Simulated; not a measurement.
Interstitial-substitutional diffusion of a fast metal impurity in a wafer (kick-out and dissociative mechanisms). From one set of inputs to another, one input at a time. Computed by a small Python program. Command: `OMP_NUM_THREADS=1 python calculate.py 3014224 3014225 out.jsonl kickout ladder`. One thread of a shared host (Intel(R) Xeon(R) Processor @ 2.30GHz), about 1 s of CPU time with the checks.

The metal moves as an interstitial A_i and dissolves on lattice sites either by kicking out a self-interstitial (A_i = A_s + I) or by filling a vacancy (A_i + V = A_s). With A_i at its solubility, local equilibrium and c = C_s/C_s*, self-interstitials and vacancies obey C_I/C_I* = 1/c and C_V/C_V* = c.

The inputs printed are set A. Inputs not listed in the table keep their values of set A, so the rows need not describe a real material.

Inputs (values chosen for the exercise, loosely like those of gold in silicon):

| quantity | value | unit |
|---|---|---|
| prefactor of D_i C_i* | 2.6e+21 | 1/(cm s) |
| energy of D_i C_i* | 2.95 | eV |
| prefactor of D_I C_I* | 1.9e+26 | 1/(cm s) |
| energy of D_I C_I* | 5 | eV |
| prefactor of D_V C_V* | 4.7e+22 | 1/(cm s) |
| energy of D_V C_V* | 4.11 | eV |
| prefactor of the solubility C_s* | 9.1e+22 | 1/cm^3 |
| energy of C_s* | 1.78 | eV |
| temperature T | 1100 | C |
| wafer thickness d | 775 | um |
| time t | 920 | s |

Constants: k_B = 8.617333262e-05 eV/K.

Method:
- Each transport product and the solubility is prefactor x exp(-energy/(k_B T)). D_A = D_i C_i*/C_s*, D_K = D_I C_I*/C_s*, D_F = D_V C_V*/C_s*.
- Temperatures in kelvin are T(C) + 273.15.
- In defect-free silicon dc/dt = d/dx [(D_K/c^2 + D_F) dc/dx], c = 1 at both faces.
- D_K = D_I C_I*/C_s* and D_F = D_V C_V*/C_s*. The two terms are equal at c* = sqrt(D_K/D_F). Take c = 1, 0.5, 0.2, 0.1, 0.03 and 0.01.
- Pure kick-out: the centre rises as c_m = (2/d) sqrt(pi D_K t) while c_m is small. Pure dissociative or sink-rich cases give erfc profiles with depth 2 sqrt(D_F t) or 2 sqrt(D_A t). The short time that the interstitial metal needs to fill the wafer is neglected.
- Numerical solution on half the wafer: 70 cells graded towards the face (edges at (d/2)(j/70)^2.5), flux = -gradient of the potential u = -D_K/c + D_F c, start c = 1e-4, stiff integration with tolerance 1e-6; results hold three digits (further zeros are padding). Metal per area = 2 C_s* x integral of c over the half wafer.

Each row keeps all changes above it:

| input moved | from | to | centre value c, numerical | centre value c_m, closed form | c* |
|---|---|---|---|---|---|
| set A | - | - | 0.0780 | 0.07816 | 1.4794 |
| wafer thickness d (um) | 775 | 725 | 0.0833 | 0.08355 | 1.4794 |
| prefactor of the solubility C_s* (1/cm^3) and energy of C_s* (eV) | 9.1e+22, 1.78 | 3.4e+24, 2.12 | 0.0574 | 0.05750 | 1.4794 |
| prefactor of D_I C_I* (1/(cm s)) and energy of D_I C_I* (eV) | 1.9e+26, 5 | 1.4e+26, 4.92 | 0.0689 | 0.06921 | 1.7806 |
| temperature T (C) | 1100 | 1175 | 0.1260 | 0.12773 | 2.1260 |
| prefactor of D_V C_V* (1/(cm s)) and energy of D_V C_V* (eV) | 4.7e+22, 4.11 | 4.1e+22, 4.16 | 0.1260 | 0.12773 | 2.7811 |
| time t (s) | 920 | 110 | 0.0440 | 0.04417 | 2.7811 |

Which inputs carry the difference?

Centre value c, numerical goes from 0.0780 to 0.0440, a factor 0.564 in all. The largest single move comes from time t (a factor 0.349), and temperature T works against it (a factor 1.83). Centre value c_m, closed form goes from 0.0782 to 0.0442, a factor 0.565 in all. The largest single move comes from time t (a factor 0.346), and temperature T works against it (a factor 1.85). c* goes from 1.48 to 2.78, a factor 1.88 in all. The largest single move comes from prefactor of D_V C_V* with energy of D_V C_V* (a factor 1.31). The single moves hold for this order of the switches; the total does not depend on the order.

Caution (rows temperature T, prefactor of D_V C_V*, time t): D_K/(D_A c) at the centre exceeds 0.05: the metal interstitials fall below their solubility there, and the model gives c too high by about D_K/D_A.

Extremes, crossings and ranges named in words are read from the listed rows.
